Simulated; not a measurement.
Worked calculation: sublimation growth of silicon carbide: vapour species, transport through an inert gas, growth rate and heat balance. Computed by a small Python program that keeps every step. Command: `OMP_NUM_THREADS=1 python calculate.py 3120906 3120907 out.jsonl pvt walk`. One thread of a shared host (Intel(R) Xeon(R) Processor @ 2.30GHz), about 0.01 s of CPU time with the checks. Intermediate numbers are printed to about 6 digits and carried at full precision; extremes and crossings named in words are read from the listed rows.

One-dimensional transport from source to seed; both surfaces are in equilibrium with SiC and carbon. Silicon is in excess in the vapour, so the carbon flux sets the growth. Molar volume of SiC 12.47 cm^3/mol; masses 28.09, 68.18 and 52.11 g/mol for Si, Si2C and SiC2.

Inputs (values chosen for the exercise, of the order of those over SiC in contact with graphite): A(Si) = 12.83; B(Si) = 27500 K; A(Si2C) = 14.95; B(Si2C) = 34240 K; A(SiC2) = 15.08; B(SiC2) = 34120 K; seed temperature T = 2280 K; source less seed temperature = 29 K; gap L = 0.41 cm; inert gas pressure p = 8600 Pa; diffusivity at 273 K and 1e5 Pa = 0.11 cm^2/s; temperature exponent of D = 1.65; sticking coefficient alpha = 1; thermal conductivity of the crystal = 0.24 W/(cm K); heat released per mole of SiC = 572 kJ/mol; boule length = 2.6 cm.

Constants: k_B = 1.380649e-23 J/K; u = 1.6605390666e-27 kg; N_A = 6.02214076e+23 1/mol.

## Vapour at seed and source

log10(p_i/Pa) = A_i - B_i/T. Si/C = (p_Si + 2 p_Si2C + p_SiC2)/(p_Si2C + 2 p_SiC2); the carbon carried is p_Si2C + 2 p_SiC2.

pressures at the seed (Pa): Si 5.86944, Si2C 0.85597, SiC2 1.30343

pressures at the source (Pa): Si 8.31921, Si2C 1.32151, SiC2 2.00928

Si/C in the vapour at the seed = 2.56577

total at the source = 11.6500 Pa

ratio of carbon carried, source over seed = 1.54211

Si is the main species at the seed.

## Transport and growth rate

D = D0 (T_m/273)^n (1e5/p) at the mean temperature T_m. Flux of species i: J_i = (p_source - p_seed)/(R_d + R_i), R_d = k_B T_m L/D, R_i = 2 sqrt(2 pi m_i k_B T_m)/alpha for the two surfaces. Growth rate = (J_Si2C + 2 J_SiC2) V_m/N_A. Excess silicon = (J_Si + 2 J_Si2C + J_SiC2)/(J_Si2C + 2 J_SiC2) - 1.

D = 42.8905 cm^2/s

R_d/R_i for SiC2 = 115.373

fluxes (1/(cm^2 s)): Si 8.03854e+15, Si2C 1.52223e+15, SiC2 2.31084e+15

growth rate = 0.00457997 mm/h

excess silicon per SiC grown = 1.18002

time for the boule at this rate = 5676.89 h

Diffusion through the gas limits the rate. These fluxes carry 1.2 silicon atoms per SiC beyond what growth needs; they must escape or react with the walls, and the source is left rich in carbon.

## Self-heating of the growth face

The heat of growth q = rate x heat/V_m must flow back through the boule and raises its face by q h/k. With the back of the boule held at T, the face sits at T + x where x = q(T + x, dT - x) h/k; other heat flows are left out.

heat of growth at the first rate = 0.00583566 W/cm^2

rise of the face x = 0.0631088 K

rate with self-heating = 0.00457195 mm/h

loss of rate = 0.175290 %

## Pressure as the throttle

The formulas are those given above.

Against the inert gas pressure:
```
p (Pa)   D (cm^2/s)  R_d/R_i for SiC2  rate (mm/h)
10      3.68858e+04       1.34154e-01  4.56962e-01
30      1.22953e+04       4.02463e-01  3.71381e-01
100     3.68858e+03       1.34154e+00  2.24423e-01
300     1.22953e+03       4.02463e+00  1.05374e-01
1000    3.68858e+02       1.34154e+01  3.68939e-02
3000    1.22953e+02       4.02463e+01  1.29148e-02
10000   3.68858e+01       1.34154e+02  3.94369e-03
30000   1.22953e+01       4.02463e+02  1.32131e-03
80000   4.61073e+00       1.07324e+03  4.96288e-04
```

The exponent d ln(rate)/d ln p is -0.19 between the first rows and -1.00 between the last; R_d equals R_i at p = 75 Pa. At 8e4 Pa the rate is 0.013 of that at 1000 Pa, which is why a high pressure can hold growth back during heat-up. Rows with p below a few times 12 Pa, the vapour pressure of the source, are outside the dilute model.

Checks made by the program: small-dT limit of the rate against the derivative of the pressures (relative difference 7e-06).
